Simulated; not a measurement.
What moves the results: Kronig-Penney superlattice by transfer matrices. A value that a table varies takes the place of the one given here.

Wells (width a, potential 0, mass mw) alternate with barriers (width b, height V0, mass mb); period d = a + b; c = hbar^2/2m0. The vector (psi, psi'/m) is continuous, and a layer of thickness t carries it by M = [[cos kt, (m/k) sin kt], [-(k/m) sin kt, cos kt]] with k = sqrt(m (E - V)/c); for E < V, k = i kappa gives [[cosh, (m/kappa) sinh], [(kappa/m) sinh, cosh]] of kappa t. A Bloch state obeys cos(q d) = tr(Mb Mw)/2.

Constants: hbar^2/2m0 = 3.80998211 eV angstrom^2.

Inputs chosen for the exercise (near those of a GaAs superlattice with barriers of AlAs, Gamma valley only: the X edge of AlAs, about 0.2 eV up, is left out; shifted at random, so the results belong to these values and not to a real crystal):
```
symbol  value                          unit      meaning
a       55                             angstrom  well width
V0      0.984                          eV        barrier height
mw      0.0689                         m0        mass in the wells
mb      0.149                          m0        mass in the barriers
bs      (4, 6, 8, 10.4, 12.8, 16, 20)  angstrom  barrier widths
b       8                              angstrom  barrier width
```

## Barrier width

First miniband against b. m_z = -2 c f'/d^2 with f = tr M/2 at the bottom of the band. E1 is the level of the single well, kappa1 its decay constant in the barrier.

First miniband:
```
b (angstrom)  bottom (eV)  top (eV)  W (meV)   ln W  m_z (m0)
4.0                0.0495    0.1368    87.26  4.469    0.0840
6.0                0.0631    0.1234    60.27  4.099    0.0996
8.0                0.0724    0.1139    41.56  3.727     0.122
10.4               0.0798    0.1064    26.57  3.280     0.162
12.8               0.0845    0.1015    16.98  2.832     0.222
16.0               0.0883    0.0976    9.346  2.235     0.349
20.0               0.0907    0.0952    4.429  1.488     0.635
```

E1 = 0.0929 eV
kappa1 = 0.1867 1/angstrom

W falls from 87.3 to 4.43 meV, and both edges close in on E1. The slope of ln W is -0.1850 per angstrom over the first two rows and -0.1867 over the last two, against -kappa1 = -0.1867: the width follows one power of the tunnelling amplitude once the wells couple weakly. m_z grows by a factor 7.6. Layers under about 10 angstrom are at the limit of envelope theory.

## From one barrier to a miniband

Transmission through N barriers separated by wells, between leads of the well material: T = 4/[(M11 + M22)^2 + (u M12 - M21/u)^2] with u = k/mw and M the product over all layers; twelve evenly spaced energies around the first miniband.

Transmission:
```
E (eV)    tr M/2 of a period   N = 1    N = 2     N = 4     N = 8
0.053684               2.344  0.0759  0.00373  9.38e-06  5.96e-11
0.061240               1.763  0.0848  0.00740  6.85e-05  6.01e-09
0.068797               1.234  0.0934   0.0166   0.00101  4.66e-06
0.076353               0.754   0.102   0.0474     0.400     0.152
0.083909               0.320   0.109    0.231     0.106     0.297
0.091466              -0.071   0.117    0.869     0.629     0.315
0.099022              -0.420   0.124    0.167     0.107     0.529
0.106579              -0.731   0.131   0.0660     0.783     0.479
0.114135              -1.006   0.138   0.0381   0.00931   0.00192
0.121691              -1.248   0.145   0.0265   0.00152  6.06e-06
0.129248              -1.457   0.151   0.0205  0.000497  3.09e-07
0.136804              -1.637   0.157   0.0171  0.000229  4.20e-08
```

5 of the energies lie in the miniband (|tr M/2| <= 1); there T for N = 8 runs between 0.152 and 0.529. In the gaps it falls with N: at E = 0.1368 eV from 0.000229 (N = 4) to 4.2e-08 (N = 8), a slope of ln T of -2.15 a period, against -2 arccosh|tr M/2| = -2.15.

## What each parameter does

Bottom and width of the first miniband, the gap above it, and m_z = -2 c f'/d^2 with f = tr M/2. Each row changes one parameter from the base and keeps the others.

Results:
```
case             bottom (eV)  width (meV)  gap (meV)  m_z (m0)
base                  0.0724         41.6      203.1    0.1222
a = 49 angstrom       0.0841         52.8      237.5    0.1194
b = 9 angstrom        0.0759         34.5      215.1    0.1369
V0 = 1.132 eV         0.0780         37.0      219.6    0.1329
mw = 0.0758 m0        0.0699         37.5      192.7    0.1343
mb = 0.1713 m0        0.0714         37.3      206.7    0.1333
```

The largest shifts from the base row, up to three for each result and ties (the steps differ in size, so this ranks the rows, not the parameters). bottom (eV): a +0.0117, V0 +0.0056, b +0.0035. width (meV): a +11.2, b -7.1, V0 -4.6. gap (meV): a +34.4, V0 +16.5, b +12.0. m_z (m0): b +0.0147, mw +0.0121, mb +0.0110.

A small program; command `OMP_NUM_THREADS=1 python calculate.py 1251162 1251163 out.jsonl`; about 0.05 s on one thread of a shared Intel(R) Xeon(R) Processor @ 2.30GHz.
